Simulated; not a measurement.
# Worked calculation: rectangular fin or nanosheet with a gate all round, subbands and threshold shift from confinement

A small program, `OMP_NUM_THREADS=1 python calculate.py 2350153 2350154 out.jsonl`; Intel Xeon 2.30GHz, shared host, one thread, about 0.2 s. Printed values are rounded.

Undoped body with a flat potential across it, hard walls, transport along x. One isotropic valley (g = 1, mx = my = mz = me). Non-parabolicity enters the subband edges through E (1 + al E) = gamma, so E = 2 gamma/(1 + sqrt(1 + 4 al gamma)); motion within a subband is taken as parabolic with the band-edge mass. Energies are counted from the bulk band edge.

Parameters, values chosen for the exercise; masses close to those of GaN:
- T = 300 K (temperature)
- me = 0.2 m0 (mass at the band edge)
- al = 0.19 1/eV (non-parabolicity)
- t = 9.3 nm (width (along y))
- dl = 0.3 nm (widening of the box by penetration into the insulator)
- H = 18.6 nm (height (along z))

Constants: q = 1.602176634e-19 C, kB = 1.380649e-23 J/K, hbar = 1.054571817e-34 J s, m0 = 9.1093837015e-31 kg, Vt = kB T/q, hbar^2/(2 m0) = 0.0380998212 eV nm^2. Results are converted to the units shown.

## Lowest subbands

gamma = C pi^2 [a^2/(my (t + dl)^2) + b^2/(mz (H + dl)^2)], C = hbar^2/(2 m0). List the 6 lowest, labelled by quantum numbers, with degeneracy g and N_k: N_k = g sqrt(2 mx m0 kB T/(pi hbar^2)).

```
subband   E_k (eV)  g  N_k (cm^-1)
1,1      0.0255404  1    2.07838e6
1,2      0.0411332  1    2.07838e6
1,3      0.0669209  1    2.07838e6
2,1      0.0854789  1    2.07838e6
2,2       0.100730  1    2.07838e6
1,4       0.102615  1    2.07838e6
```

## Threshold shift

Each subband has N_k = g sqrt(2 mx m0 kB T/(pi hbar^2)); without degeneracy n = exp(EF/Vt) sum N_k exp(-E_k/Vt). Classical value Nc times t H, Nc = sum over valleys of 2 g (m m0 kB T/(2 pi hbar^2))^1.5 with m = (mx my mz)^(1/3). Threshold shift dVT = Vt ln(classical value/sum N_k exp(-E_k/Vt)). Use the subbands listed.

shares, subband 1,1 to 1,4 (%): [51.2152, 28.0189, 10.3333, 5.0405, 2.7943, 2.5978]
sum N_k exp(-E_k/Vt) = 1.51101e6 cm^-1
Nc = 2.24449e18 cm^-3
classical value = 3.88251e6 cm^-1
dVT = 24.3967 mV

With all subbands dVT = 23.86 mV. The lowest edge lies at 25.5 meV; dVT is smaller than that, since sum N_k exp(-(E_k - E_1)/Vt) exceeds the classical value.
